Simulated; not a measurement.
Inside a calculation. Model: sublimation growth of silicon carbide: vapour species, transport through an inert gas, growth rate and heat balance. Computed by a small Python program that keeps every step. Command: `OMP_NUM_THREADS=1 python calculate.py 3121512 3121513 out.jsonl pvt walk`. One thread of a shared host (Intel(R) Xeon(R) Processor @ 2.30GHz), about 0.01 s of CPU time with the checks. Intermediate numbers are printed to about 6 digits and carried at full precision; extremes and crossings named in words are read from the listed rows.

One-dimensional transport from source to seed; both surfaces are in equilibrium with SiC and carbon. Silicon is in excess in the vapour, so the carbon flux sets the growth. Molar volume of SiC 12.47 cm^3/mol; masses 28.09, 68.18 and 52.11 g/mol for Si, Si2C and SiC2.

Inputs (values chosen for the exercise, of the order of those over SiC in contact with graphite):
```
quantity                             value      unit
A(Si)                                12.83         -
B(Si)                                27490         K
A(Si2C)                              14.92         -
B(Si2C)                              34240         K
A(SiC2)                              15.14         -
B(SiC2)                              34060         K
seed temperature T                    2310         K
source less seed temperature            32         K
gap L                                  5.8        cm
inert gas pressure p                 15000        Pa
diffusivity at 273 K and 1e5 Pa        0.1    cm^2/s
temperature exponent of D             1.84         -
sticking coefficient alpha           0.085         -
thermal conductivity of the crystal   0.26  W/(cm K)
heat released per mole of SiC          567    kJ/mol
boule length                          0.78        cm
```

Constants: k_B = 1.380649e-23 J/K; u = 1.6605390666e-27 kg; N_A = 6.02214076e+23 1/mol.

## Vapour at seed and source

log10(p_i/Pa) = A_i - B_i/T. Si/C = (p_Si + 2 p_Si2C + p_SiC2)/(p_Si2C + 2 p_SiC2); the carbon carried is p_Si2C + 2 p_SiC2.

pressures at the seed (Pa): Si 8.50290, Si2C 1.25167, SiC2 2.48549

pressures at the source (Pa): Si 12.3643, Si2C 1.9953, SiC2 3.9525

Si/C in the vapour at the seed = 2.16817

total at the source = 18.3122 Pa

ratio of carbon carried, source over seed = 1.59103

Si is the main species at the seed.

## Transport and growth rate

D = D0 (T_m/273)^n (1e5/p) at the mean temperature T_m. Flux of species i: J_i = (p_source - p_seed)/(R_d + R_i), R_d = k_B T_m L/D, R_i = 2 sqrt(2 pi m_i k_B T_m)/alpha for the two surfaces. Growth rate = (J_Si2C + 2 J_SiC2) V_m/N_A. Excess silicon = (J_Si + 2 J_Si2C + J_SiC2)/(J_Si2C + 2 J_SiC2) - 1.

D = 34.3504 cm^2/s

R_d/R_i for SiC2 = 174.404

fluxes (1/(cm^2 s)): Si 7.09135e+14, Si2C 1.36255e+14, SiC2 2.69010e+14

growth rate = 5.02638e-04 mm/h

excess silicon per SiC grown = 0.854815

time for the boule at this rate = 15518.1 h

Diffusion through the gas limits the rate. These fluxes carry 0.85 silicon atoms per SiC beyond what growth needs; they must escape or react with the walls, and the source is left rich in carbon.

## Self-heating of the growth face

The heat of growth q = rate x heat/V_m must flow back through the boule and raises its face by q h/k. With the back of the boule held at T, the face sits at T + x where x = q(T + x, dT - x) h/k; other heat flows are left out.

heat of growth at the first rate = 6.34848e-04 W/cm^2

rise of the face x = 0.00190445 K

rate with self-heating = 5.02614e-04 mm/h

loss of rate = 0.00470690 %

## Pressure as the throttle

The formulas are those given above.

Against the inert gas pressure:
```
p (Pa)   D (cm^2/s)  R_d/R_i for SiC2  rate (mm/h)
10      5.15255e+04       1.16269e-01  7.71714e-02
30      1.71752e+04       3.48808e-01  6.41019e-02
100     5.15255e+03       1.16269e+00  4.02588e-02
300     1.71752e+03       3.48808e+00  1.95241e-02
1000    5.15255e+02       1.16269e+01  6.96753e-03
3000    1.71752e+02       3.48808e+01  2.45558e-03
10000   5.15255e+01       1.16269e+02  7.51752e-04
30000   1.71752e+01       3.48808e+02  2.52058e-04
80000   6.44069e+00       9.30156e+02  9.46960e-05
```

The exponent d ln(rate)/d ln p is -0.17 between the first rows and -1.00 between the last; R_d equals R_i at p = 86 Pa. At 8e4 Pa the rate is 0.014 of that at 1000 Pa, which is why a high pressure can hold growth back during heat-up. Rows with p below a few times 18 Pa, the vapour pressure of the source, are outside the dilute model.

Checks made by the program: small-dT limit of the rate against the derivative of the pressures (relative difference 7e-06).
